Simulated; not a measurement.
# Changing the source less seed temperature

Model: sublimation growth of silicon carbide: vapour species, transport through an inert gas, growth rate and heat balance. Computed by a small Python program. Command: `OMP_NUM_THREADS=1 python calculate.py 3121490 3121491 out.jsonl pvt sweep`. One thread of a shared host (Intel(R) Xeon(R) Processor @ 2.30GHz), about 0.01 s of CPU time with the checks.

One-dimensional transport from source to seed; both surfaces are in equilibrium with SiC and carbon. Silicon is in excess in the vapour, so the carbon flux sets the growth. Molar volume of SiC 12.47 cm^3/mol; masses 28.09, 68.18 and 52.11 g/mol for Si, Si2C and SiC2.

Inputs (values chosen for the exercise, of the order of those over SiC in contact with graphite):

| quantity | value | unit |
|---|---|---|
| A(Si) | 12.81 | - |
| B(Si) | 27510 | K |
| A(Si2C) | 14.9 | - |
| B(Si2C) | 34120 | K |
| A(SiC2) | 15.13 | - |
| B(SiC2) | 34030 | K |
| seed temperature T | 2470 | K |
| gap L | 5.4 | cm |
| inert gas pressure p | 2300 | Pa |
| diffusivity at 273 K and 1e5 Pa | 0.13 | cm^2/s |
| temperature exponent of D | 1.74 | - |
| sticking coefficient alpha | 0.12 | - |
| thermal conductivity of the crystal | 0.29 | W/(cm K) |
| heat released per mole of SiC | 587 | kJ/mol |
| boule length | 3.1 | cm |

Constants: k_B = 1.380649e-23 J/K; u = 1.6605390666e-27 kg; N_A = 6.02214076e+23 1/mol.

Method:
- log10(p_i/Pa) = A_i - B_i/T.
- Si/C = (p_Si + 2 p_Si2C + p_SiC2)/(p_Si2C + 2 p_SiC2); the carbon carried is p_Si2C + 2 p_SiC2.
- D = D0 (T_m/273)^n (1e5/p) at the mean temperature T_m. Flux of species i: J_i = (p_source - p_seed)/(R_d + R_i), R_d = k_B T_m L/D, R_i = 2 sqrt(2 pi m_i k_B T_m)/alpha for the two surfaces. Growth rate = (J_Si2C + 2 J_SiC2) V_m/N_A.
- Excess silicon = (J_Si + 2 J_Si2C + J_SiC2)/(J_Si2C + 2 J_SiC2) - 1.
- The heat of growth q = rate x heat/V_m must flow back through the boule and raises its face by q h/k. With the back of the boule held at T, the face sits at T + x where x = q(T + x, dT - x) h/k; other heat flows are left out.

One run for each value:

| source less seed temperature (K) | growth rate (mm/h) | rate with self-heating (mm/h) | ratio of carbon carried, source over seed |
|---|---|---|---|
| 5.0 | 0.0039 | 0.0038 | 1.066 |
| 8.7 | 0.0069 | 0.0068 | 1.118 |
| 15.0 | 0.0124 | 0.0123 | 1.211 |
| 27.0 | 0.0241 | 0.0238 | 1.409 |
| 47.0 | 0.0477 | 0.0472 | 1.809 |
| 82.0 | 0.1050 | 0.1039 | 2.773 |
| 140.0 | 0.2679 | 0.2651 | 5.488 |
| 250.0 | 1.0599 | 1.0495 | 18.493 |

What does the table show, and why?

Over the rows, growth rate (mm/h) rises from 0.00388 to 1.06 (exponent d ln y / d ln x 1.0 between the first rows and 2.4 between the last); rate with self-heating (mm/h) rises from 0.00384 to 1.05 (exponent d ln y / d ln x 1.0 between the first rows and 2.4 between the last); ratio of carbon carried, source over seed rises from 1.07 to 18.5 (exponent d ln y / d ln x 0.085 between the first rows and 2.1 between the last). At the low end the exponent of growth rate is 1.04, close to 1: a small driving force.

Caution (rows 250): the vapour is not dilute in the inert gas, so convective (Stefan) flow, left out here, raises the flux.
